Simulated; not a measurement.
# Schottky barrier with interface states (Cowley-Sze model), image lowering and contact resistance, step by step

A worked calculation. Computed by a small Python program that keeps every step. Command: `OMP_NUM_THREADS=1 python calculate.py 3006024 3006025 out.jsonl pinning walk`. One thread of a shared host (Intel(R) Xeon(R) Processor @ 2.30GHz), about 0.01 s of CPU time with the checks. Intermediate numbers are printed to about 7 digits and carried at full precision; extremes and crossings named in words are read from the listed rows.

An n-type semiconductor under a metal. The barrier lies between the Schottky-Mott limit phi_M - chi and the Bardeen limit E_g - E_n, E_n being the neutrality level of the interface states; the space-charge term of the full Cowley-Sze expression is left out.

Inputs (values chosen for the exercise, with gap, mass and screening modelled on ZnSe):

| quantity | value | unit |
|---|---|---|
| gap E_g | 2.68 | eV |
| electron affinity chi | 4.06 | eV |
| metal work function phi_M | 5.15 | eV |
| neutrality level E_n above the valence band | 1.12 | eV |
| interface-state density D | 2e+14 | cm^-2 eV^-1 |
| dipole layer thickness delta | 0.36 | nm |
| dipole layer constant eps_i | 1 | - |
| dielectric constant eps_s | 8.88 | - |
| electron mass m_e | 0.154 | m_0 |
| valleys M_c | 1 | - |
| donor density N | 2.3e+15 | cm^-3 |
| temperature T | 425 | K |
| reverse bias V_r | 3.1 | V |

Pinning factor from: interface states.

Constants: e = 1.602176634e-19 C; eps_0 = 8.8541878128e-12 F/m; k_B = 8.617333262e-05 eV/K; m_0 = 9.1093837015e-31 kg; k_B = 1.380649e-23 J/K; h = 6.62607015e-34 J s; hbar = 1.054571817e-34 J s.

## Pinning factor and barrier

S = 1/(1 + e^2 D delta/(eps_i eps_0)); for D per eV, e^2 D is the number e x D in SI units, with 1 cm^-2 = 1e4 m^-2. phi_B = S (phi_M - chi) + (1 - S)(E_g - E_n); the hole barrier is E_g - phi_B.

pinning factor S = 0.07128350

Schottky-Mott barrier = 1.09 eV

Bardeen barrier = 1.56 eV

barrier phi_B = 1.526497 eV

hole barrier = 1.153503 eV

The contact is strongly pinned: the metal hardly matters.

## Depletion layer and image lowering under reverse bias

N_c = 2 M_c (2 pi m_e k_B T/h^2)^(3/2); xi = E_c - E_F solves N = N_c F_1/2(-xi/k_B T) (bisection; full ionisation). F_1/2(eta) = (2/sqrt(pi)) int_0^infinity sqrt(x)/(1 + exp(x - eta)) dx, by the trapezoid rule in t = sqrt(x) with step 0.02 up to t = 12 (for eta < -12 by exp(eta) - exp(2 eta)/2^(3/2)). V_bi = phi_B - xi; W = sqrt(2 eps_s eps_0 (V_bi + V_r - k_B T/e)/(e N)); field at the metal E_m = e N W/(eps_s eps_0); image lowering sqrt(e E_m/(4 pi eps_s eps_0)).

N_c = 2.557141e+18 cm^-3

xi = 0.2568571 eV

built-in voltage V_bi = 1.269640 V

depletion width W = 1359.790 nm

field E_m = 63730.66 V/cm

image lowering = 0.03214723 eV

## Thermionic current

A* = 4 pi e m_e M_c k_B^2/h^3 (a simple valley count); J_s = A* T^2 exp(-phi/k_B T). J_0 uses phi_B; the reverse current uses phi_B less the image lowering, times 1 - exp(-V_r/k_B T).

Richardson constant A* = 18.50668 A cm^-2 K^-2

J_0 = 2.645132e-12 A/cm^2

thermionic reverse current = 6.362957e-12 A/cm^2

Image lowering raises the reverse current by a factor 2.41.

## Tunnelling scale and contact resistivity

E_00 = (e hbar/2) sqrt(N/(m_e eps_s eps_0)), E_0 = E_00 coth(E_00/k_B T); scaling form of the contact resistivity rho_c = (k_B/(e A* T)) exp(phi_B/E_0), which is the thermionic result when E_00 << k_B T and keeps only the leading exponential of tunnelling when E_00 >> k_B T; image lowering is left out of it.

E_00 = 7.614202e-04 eV

E_00/k_B T = 0.02079039

E_0 = 0.03662894 eV

contact resistivity rho_c = 1.376280e+10 ohm cm^2

With the usual bounds 0.5 and 5 on E_00/k_B T the regime is thermionic emission; so large a rho_c means a blocking contact.

## Choosing the metal

The formulas are those given above.

Against work function:

| phi_M (eV) | Schottky-Mott (eV) | phi_B (eV) | J_0 (A/cm^2) | rho_c (ohm cm^2) |
|---|---|---|---|---|
| 4.06 | 0.00 | 1.448798 | 2.207119e-11 | 1.649914e+09 |
| 4.29 | 0.23 | 1.465193 | 1.410608e-11 | 2.581383e+09 |
| 4.52 | 0.46 | 1.481588 | 9.015444e-12 | 4.038720e+09 |
| 4.75 | 0.69 | 1.497983 | 5.761928e-12 | 6.318806e+09 |
| 4.97 | 0.91 | 1.513666 | 3.754928e-12 | 9.695596e+09 |
| 5.20 | 1.14 | 1.530061 | 2.399840e-12 | 1.516931e+10 |
| 5.43 | 1.37 | 1.546456 | 1.533780e-12 | 2.373324e+10 |
| 5.66 | 1.60 | 1.562851 | 9.802656e-13 | 3.713200e+10 |

A span of 1.60 eV in work function moves the barrier by 0.114 eV (slope S = 0.071) and rho_c by 1.4 decades. The barrier equals its Schottky-Mott value only at phi_M = chi + E_g - E_n = 5.62 eV, where the interface states are neutral.

## Doping the contact

Regimes: thermionic below E_00/k_B T = 0.5, field emission above 5.

Against doping:

| N (cm^-3) | 1e10/sqrt(N) | E_00/k_B T | rho_c (ohm cm^2) | regime |
|---|---|---|---|---|
| 1.00e+16 | 1.000000e+02 | 4.335095e-02 | 1.348911e+10 | thermionic emission |
| 1.00e+17 | 3.162278e+01 | 1.370877e-01 | 1.068477e+10 | thermionic emission |
| 1.00e+18 | 1.000000e+01 | 4.335095e-01 | 1.220617e+09 | thermionic emission |
| 3.00e+18 | 5.773503e+00 | 7.508605e-01 | 2.312719e+07 | thermionic-field emission |
| 1.00e+19 | 3.162278e+00 | 1.370877e+00 | 4.414949e+03 | thermionic-field emission |
| 3.00e+19 | 1.825742e+00 | 2.374429e+00 | 3.406495e-01 | thermionic-field emission |
| 1.00e+20 | 1.000000e+00 | 4.335095e+00 | 1.636178e-04 | thermionic-field emission |
| 3.00e+20 | 5.773503e-01 | 7.508605e+00 | 2.821256e-06 | field emission |
| 1.00e+21 | 3.162278e-01 | 1.370877e+01 | 2.291389e-07 | field emission |

Even over the thermionic rows rho_c falls by a factor 11, since the barrier is many E_0 high, and then it falls faster, by 16.8 decades in all; in field emission ln rho_c is linear in 1/sqrt(N). It stays above 1e-7 ohm cm^2 at every listed doping.

Checks made by the program: charge in the layer against the field (relative difference below 1e-10).
